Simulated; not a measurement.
Polytypes and stacking faults of a tetrahedral semiconductor in an axial Ising model with couplings up to third neighbours. From one set of inputs to another, one input at a time. Computed by a small Python program. Command: `OMP_NUM_THREADS=1 python calculate.py 3007057 3007058 out.jsonl polytype ladder`. One thread of a shared host (Intel(R) Xeon(R) Processor @ 2.30GHz), about 0.02 s of CPU time with the checks.

Each double layer has s = +1 or -1 for the sense of its stacking step; E per pair of atoms = E0 - sum_n J_n <s_i s_(i+n)>, n = 1, 2, 3. Hexagonality h = (1 - <s_i s_(i+1)>)/2.

The inputs printed are set A. Inputs not listed in the table keep their values of set A, so the rows need not describe a real material.

Inputs (values chosen for the exercise, of the order of those of ZnS for J, a, G and the gaps): J1 = 1.83 meV/pair; J2 = -0.0727 meV/pair; J3 = 0.05 meV/pair; basal lattice constant a = 3.82 angstrom; shear modulus G = 34 GPa; Poisson ratio nu = 0.26; gap of 3C = 3.72 eV; gap of 4H = 3.8 eV; binding energy of the fault level E_b = 0.13 eV; in-plane mass m = 0.47 m0; effective density of states N_c at 300 K = 3e+19 1/cm^3; electron density n = 1.1e+17 1/cm^3; temperature T = 650 K.

Host polytype: 3C.

correlations of the repeat units 3C (+), 2H (+-), 4H (++--), 6H (+++---), 15R (+++--), 8H (++++----), 21R (++++---), 9R (++-), rows 3C, 2H, 4H, 6H, 15R, 8H, 21R, 9R, columns n = 1, n = 2, n = 3:
$$\begin{pmatrix}
1.000000 & 1.000000 & 1.000000 \\
-1.000000 & 1.000000 & -1.000000 \\
0.000000 & -1.000000 & 0.000000 \\
0.333333 & -0.333333 & -1.000000 \\
0.200000 & -0.600000 & -0.600000 \\
0.500000 & 0.000000 & -0.500000 \\
0.428571 & -0.142857 & -0.714286 \\
-0.333333 & -0.333333 & 1.000000
\end{pmatrix}$$

fault coefficients k_n, rows intrinsic, extrinsic, twin boundary, columns J1, J2, J3:
$$\begin{pmatrix}
4 & 4 & 4 \\
4 & 8 & 8 \\
2 & 4 & 6
\end{pmatrix}$$

Constants: 1 eV/angstrom^2 = 16.02176634 J/m^2; m_0 = 9.1093837015e-31 kg; hbar = 1.054571817e-34 J s; k_B = 1.380649e-23 J/K; k_B = 8.617333262e-05 eV/K.

Method:
- E - E(3C) = sum_n J_n (1 - C_n), C_n = <s_i s_(i+n)>. The gap is taken linear in h between 3C (h = 0) and 4H (h = 1/2), a rough rule, with a dash beyond.
- Faults in 3C: the sequences intrinsic (-), extrinsic (--), twin boundary (+ turns to -) are put between perfect repeats; k_n = (layers x C_n of the host) - sum_i s_i s_(i+n). gamma = sum k_n J_n/A, A = (sqrt 3/2) a^2; 1 meV/angstrom^2 = 16.02177 mJ/m^2.
- Screw line, bounded by the intrinsic fault of energy gamma: b = a, partials b_p = a/sqrt 3; d = G b_p^2 (2 - 3 nu)/(8 pi gamma (1 - nu)). One partial is driven off by the shear stress gamma/b_p along its Burgers vector.
- The fault binds electrons in a two-dimensional band E_b below the conduction edge, g2 = m m0/(pi hbar^2) for one valley. With the Fermi level held by the bulk, eta = ln[n/N_c(T)], N_c(T) = N_c (T/300)^1.5, the grand potential falls by g2 (k_B T)^2 F1(x), x = eta + E_b/(k_B T), F1(x) = integral from 0 to infinity of ln(1 + exp(x - t)) dt; sheet density g2 k_B T ln(1 + e^x). Band bending by the trapped charge is left out, so the gain is an upper bound.
- Net fault energy = gamma of the intrinsic fault less the electronic gain.

Each row keeps all changes above it:
```
input moved                                    from       to  splitting width d (nm)  E(6H) - E(3C) (meV/pair)  sheet density (1/cm^2)
set A                                             -        -                    11.8                     1.223               1.280e+11
electron density n (1/cm^3)                 1.1e+17  5.5e+15                    11.8                     1.223               6.437e+09
temperature T (K)                               650      400                    11.8                     1.223               3.492e+10
shear modulus G (GPa)                            34       69                    24.0                     1.223               3.492e+10
J2 (meV/pair)                               -0.0727    -1.05                    52.3                    -0.080               3.492e+10
binding energy of the fault level E_b (eV)     0.13    0.067                    52.3                    -0.080               5.627e+09
basal lattice constant a (angstrom)            3.82     3.84                    53.4                    -0.080               5.627e+09
J3 (meV/pair)                                  0.05    -0.44                   130.4                    -1.060               5.627e+09
```

Splitting width d goes from 11.8 to 130, a factor 11.0 in all. The largest single move comes from J3 (a factor 2.44). E(6H) - E(3C) goes from 1.22 to -1.06, -2.28 in all. The largest single move comes from J2 (-1.3). Sheet density goes from 1.28e11 to 5.63e9, a factor 0.0439 in all. The largest single move comes from electron density n (a factor 0.0503), and temperature T works against it (a factor 5.43). The single moves hold for this order of the switches; the total does not depend on the order.

Extremes, crossings and ranges named in words are read from the listed rows.
